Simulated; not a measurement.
# Diffusion-limited precipitation (Ham) of oxygen in silicon, with curvature and internal gettering, step by step

A worked calculation. Computed by a small Python program that keeps every step. Command: `OMP_NUM_THREADS=1 python calculate.py 3016438 3016439 out.jsonl oxyprecip walk`. One thread of a shared host (Intel(R) Xeon(R) Processor @ 2.30GHz), about 0.03 s of CPU time with the checks. Intermediate numbers are printed to about 6 digits and carried at full precision; extremes and crossings named in words are read from the listed rows.

N equal spheres grow from a supersaturated solution; each draws the steady flux of an isolated sphere, and the matrix concentration C falls as they grow.

Inputs (values chosen for the exercise, modelled on interstitial oxygen and iron in Czochralski silicon):
```
quantity                                 value    unit
oxygen concentration C0                9.2e+17  1/cm^3
solubility prefactor                   1.1e+23  1/cm^3
solubility energy                         1.51      eV
diffusion prefactor                       0.14  cm^2/s
diffusion energy                          2.53      eV
oxygen density in the precipitate C_p  4.6e+22  1/cm^3
interface energy gamma                    0.56   J/m^2
precipitate density N                  1.3e+09  1/cm^3
starting radius r0                         1.8      nm
temperature T                             1050       C
time t                                    0.77       h
metal diffusion prefactor                0.001  cm^2/s
metal diffusion energy                   0.655      eV
gettering temperature T_g                  500       C
```

Constants: k_B = 8.617333262e-05 eV/K; k_B = 1.380649e-23 J/K.

## Solubility, diffusivity and critical radius

C* and D are prefactor x exp(-energy/(k_B T)); S = C0/C*; capillary length l = 2 gamma/(C_p k_B T); critical radius r_c = l/ln S (strain ignored). Temperatures in kelvin are T(C) + 273.15.

solubility C* = 1.94947e+17 1/cm^3

diffusivity D = 3.23258e-11 cm^2/s

supersaturation S = 4.71923

capillary length l = 1.33281 nm

critical radius r_c = 0.858965 nm

r0 is 2.10 times r_c, so the particles grow.

## Ham scales

Final radius without curvature: r_f = (r0^3 + 3 (C0 - C*)/(4 pi N C_p))^(1/3); time constant tau = 1/(4 pi N D r_f). Early law: r^2 = r0^2 + 2 D t (C0 - C*)/C_p.

final radius r_f = 142.515 nm

time constant tau = 36.9092 h

radius from the early law = 16.9032 nm

## Growth for the time t

dr/dt = D (C - C* exp(l/r))/(C_p r), C = C0 - (4 pi/3) N C_p (r^3 - r0^3), integrated adaptively (tolerance 1e-10); oxygen precipitated = C0 - C, its share of the excess = (C0 - C)/(C0 - C*).

radius r = 16.5201 nm

oxygen precipitated = 1.12788e+15 1/cm^3

share of the excess precipitated = 0.00155558

t/tau = 0.0209: depletion is not yet felt.

## Full kinetics against the limiting laws

Share precipitated = (4 pi/3) N C_p (r^3 - r0^3)/(C0 - C*). Early law as above; Avrami form 1 - exp(-(2t/(3 tau))^(3/2)), which has the early slope for r0 = 0; late law 1 - share proportional to exp(-t/tau). Early-law shares above 1 are formal, as that law ignores depletion.

Course of precipitation:
```
t/tau    t (h)   r (nm)  share, full  share, early law  share, Avrami
0.03     1.107   19.846  2.69833e-03       2.86032e-03    2.82443e-03
0.10     3.691   36.342  1.65807e-02       1.72730e-02    1.70660e-02
0.20     7.382   51.205  4.63806e-02       4.87718e-02    4.75203e-02
0.40    14.764   71.315  1.25301e-01       1.37828e-01    1.28645e-01
0.70    25.836   91.345  2.63317e-01       3.18955e-01    2.72975e-01
1.00    36.909  105.068  4.00715e-01       5.44524e-01    4.19770e-01
1.50    55.364  119.937  5.96037e-01       1.00024e+00    6.32121e-01
2.00    73.818  128.801  7.38199e-01       1.53987e+00    7.85533e-01
3.00   110.728  137.392  8.95986e-01       2.82876e+00    9.40894e-01
4.00   147.637  140.551  9.59233e-01       4.35503e+00    9.87153e-01
```

The share grows as t^1.48 between the second and third rows (3/2 for negligible r0). The early law is within 10 % in 4 of the 10 rows. Between the last rows 1 - share decays at a rate 0.94/tau (1/tau in the late limit without curvature). The Avrami form gives 0.632 against 0.596 at 1.5 tau and 0.987 against 0.959 at 4 tau; its exponent keeps growing as t^(3/2), and it leaves out the curvature that keeps some oxygen in solution.

## Gettering of a fast metal

The precipitates act as perfect sinks: tau_g = 1/(4 pi N r D_m) with r after the time t, D_m = prefactor x exp(-energy/(k_B T_g)); mean spacing N^(-1/3).

metal diffusivity D_m = 5.37505e-08 cm^2/s

gettering time tau_g = 689.370 s

mean spacing = 9.16260 um

Caution: one size class, no nucleation, no strain and no self-interstitials: real distributions coarsen, and the sinks work only while the metal is supersaturated.

Checks made by the program: integration without curvature against Ham's closed form (relative difference 2e-10).
